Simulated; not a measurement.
Worked calculation: Schottky barriers and band offsets from neutrality levels. Values are carried at full precision from step to step, so a last printed digit may differ when a step is redone from the rounded ones.

Pinning factor S = 1/(1 + 0.1 (eps - 1)^2); depth of the neutrality level below vacuum PhiN = chi + Eg - EN. Barrier for electrons phi_n = S (WM - PhiN) + (PhiN - chi), for holes phi_p = Eg - phi_n; effective work function PhiN + S (WM - PhiN).

Constants: e^2/(4 pi eps0) = 14.39964547 eV angstrom.

Inputs chosen for the exercise: Eg1 = 0.68 eV (gap of material 1, near Ge); chi1 = 4.01 eV (its electron affinity); eps1 = 16.27 (its optical dielectric constant); EN1 = 0.09 eV (its neutrality level above the valence top); WM = 5.19 eV (work function of a metal); Eg2 = 5.88 eV (gap of material 2, near HfO2); chi2 = 2.36 eV (its electron affinity); eps2 = 4.13 (its optical dielectric constant); EN2 = 3.98 eV (its neutrality level above the valence top); dl = 4.2 angstrom (width of the interface dipole layer); ei = 2 (its dielectric constant).

## Barrier of a metal contact

Compare with the Schottky-Mott value WM - chi (S = 1) and full pinning (S = 0).

S = 0.0411
PhiN = 4.600 eV
phi_n = 0.614 eV
phi_p = 0.066 eV
phi_n for S = 1 and S = 0 (eV): 1.180  0.590

The barrier lies 4 % of the way from the pinned to the Schottky-Mott value.

## Band offsets of two materials

Offset of the conduction edges, dEc = Ec(2) - Ec(1) = (chi1 - PhiN1) - (chi2 - PhiN2) + S (PhiN1 - PhiN2), PhiN = chi + Eg - EN, S = 1/(1 + 0.1 (eps - 1)^2) of the material with the wider gap; dEv = Ev(1) - Ev(2) = Eg2 - Eg1 - dEc.

Compare with the affinity rule (S = 1) and aligned neutrality levels (S = 0).

PhiN1, PhiN2 (eV): 4.600  4.260

S = 0.5051
dEc = 1.482 eV
dEv = 3.718 eV
dEc for S = 1 and S = 0 (eV): 1.650  1.310

As a gate insulator on material 1, material 2 should offer 1 eV at each edge; it does at both (smaller barrier 1.48 eV, for electrons).

## The density of gap states that S implies

S and PhiN are those of material 1, from the metal contact. In the picture of a dipole layer, S = 1/(1 + 4 pi (e^2/4 pi eps0) D dl/ei) with D states per area and energy. The charge in the gap states is D (WM - PhiN) S electrons missing per area, and the dipole step is (1 - S)(WM - PhiN). 1 angstrom^-2 = 1e16 cm^-2.

D = 6.136e+14 1/(cm^2 eV)
electrons missing from the gap states (negative: in excess) = 1.49e+13 cm^-2
dipole step = 0.566 eV

A surface holds about 1e15 atoms per cm^2, so 1.5 % of an electron per atom makes this step.

## Checks

- Offset for S = 1 against the difference of the affinities (eV): both 1.650.

A small program: `OMP_NUM_THREADS=1 python calculate.py 1881116 1881117 out.jsonl`; about 0.01 s, one thread, shared Intel(R) Xeon(R) Processor @ 2.30GHz.

The run behind this took under 0.01 s (wall time) on one thread of Intel Xeon at 2.3 GHz. The host was shared with other jobs, which can slow a run.
